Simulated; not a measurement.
# p-channel MOS with a buried SiGe layer: buried and surface channels, step by step

A small program, about 0.02 s, one thread, Intel Xeon 2.30GHz (shared host): `OMP_NUM_THREADS=1 python calculate.py 2042134 2042135 out.jsonl` Printed values are rounded.

Gate, insulator, undoped silicon cap (tc), undoped SiGe layer (tw), n-type body with full ionisation. One permittivity for all semiconductor layers. u is the upward band bending at the top of the SiGe layer, where the buried holes p2 sit as a sheet; the surface holes p1 sit at the insulator. Each sheet is one two-dimensional band: p = D Vt ln(1 + exp(eta)), D = m m0 q/(pi hbar^2). E0 = Eg - Vt ln(Nc/Nd) is the height of the Fermi level above the valence edge in the neutral body. Cox = eps0 eox/tox.

Parameters, values chosen for the exercise; band and dielectric values close to those of silicon: temperature T = 300 K; band gap Eg = 1.12 eV; relative permittivity eps_r = 11.8; conduction-band density of states at T Nc = 2.79e19 cm^-3; relative permittivity of the gate insulator (close to silicon dioxide) eox = 3.9; insulator thickness tox = 1.6 nm; donor density of the body below the channel Nd = 3.1e17 cm^-3; flat-band voltage Vfb = 0.11 V; germanium fraction of the buried layer x = 0.26; valence-band offset per unit of x kv = 0.76 eV; silicon cap thickness tc = 1.2 nm; thickness of the SiGe layer tw = 6.5 nm; density-of-states mass of holes at the surface m1 = 0.54 m0; density-of-states mass of holes in the SiGe m2 = 0.29 m0; hole mobility at the surface u1 = 71 cm^2/(V s); hole mobility in the SiGe u2 = 280 cm^2/(V s); quantisation energy, taken equal in both channels Eq = 0.02 eV; gate voltage Vg = -1.02 V.

Constants: q = 1.602176634e-19 C, kB = 1.380649e-23 J/K, hbar = 1.054571817e-34 J s, m0 = 9.1093837015e-31 kg, Vt = kB T/q, eps0 = 8.8541878128e-14 F/cm where lengths are in cm. Results are converted to the units shown.

Range of the model: Fixed quantisation energies and sheet charges are rough: real levels rise with the field, and thin caps let the two channels merge.

## Starting value

u = 0.85 V.

u at the start = 0.85 V

## Iteration 1: new u

Depletion below the SiGe: u - Vt = q Nd W^2/(2 eps0 eps_r) + q Nd W tw/(eps0 eps_r); N_dep = Nd W; eta2 = (u + kv x - Eq - E0)/Vt; us = u + q (N_dep + p2) tc/(eps0 eps_r); eta1 = (us - Eq - E0)/Vt; Vg = Vfb - us - q (N_dep + p1 + p2)/Cox. Newton step u(new) = u - (Vg(u) - Vg)/s, s = dVg/du by central differences over 1e-6 V.

W = 52.7416 nm
N_dep = 1.63499e12 cm^-2
p2 = 3.94425e12 cm^-2
us = 0.952668 V
p1 = 3.62595e11 cm^-2
Vg(u) = -1.28377 V
s = -11.7810
u after iteration 1 = 0.827611 V

## Iteration 2: new u

As before.

W = 51.9412 nm
N_dep = 1.61018e12 cm^-2
p2 = 2.26542e12 cm^-2
us = 0.898929 V
p1 = 4.66092e10 cm^-2
Vg(u) = -1.08010 V
s = -7.17067
u after iteration 2 = 0.819229 V

## Iteration 3: new u

As before.

W = 51.6387 nm
N_dep = 1.60080e12 cm^-2
p2 = 1.78371e12 cm^-2
us = 0.881510 V
p1 = 2.38072e10 cm^-2
Vg(u) = -1.02453 V
s = -6.11259
u after iteration 3 = 0.818488 V

## Course of the iteration

Stop when the step is below 1e-10 V, or after 40 iterations.

Course of the iteration:
```
iteration,u before the step (V),step (V)
1,0.85,-0.0224
2,0.827611,-8.38e-3
3,0.819229,-7.41e-4
4,0.818488,-5.38e-6
5,0.818483,-2.82e-10
6,0.818483,0
```

Converged in 6 iterations.

## Hole sheets and mean mobility

converged u = 0.818483 V

Depletion below the SiGe: u - Vt = q Nd W^2/(2 eps0 eps_r) + q Nd W tw/(eps0 eps_r); N_dep = Nd W; eta2 = (u + kv x - Eq - E0)/Vt; us = u + q (N_dep + p2) tc/(eps0 eps_r); eta1 = (us - Eq - E0)/Vt; Vg = Vfb - us - q (N_dep + p1 + p2)/Cox. Share p2/(p1 + p2); mean mobility (u1 p1 + u2 p2)/(p1 + p2); field in the cap q (N_dep + p2)/(eps0 eps_r).

p2 = 1.74475e12 cm^-2
p1 = 2.24858e10 cm^-2
share in the SiGe = 98.7276 %
mean mobility = 277.341 cm^2/(V s)
field in the cap = 0.512907 MV/cm
drop across the cap = 0.0615488 V

The drop across the cap is 0.311 of the offset kv x = 0.198 eV, so the surface is the shallower well for holes.
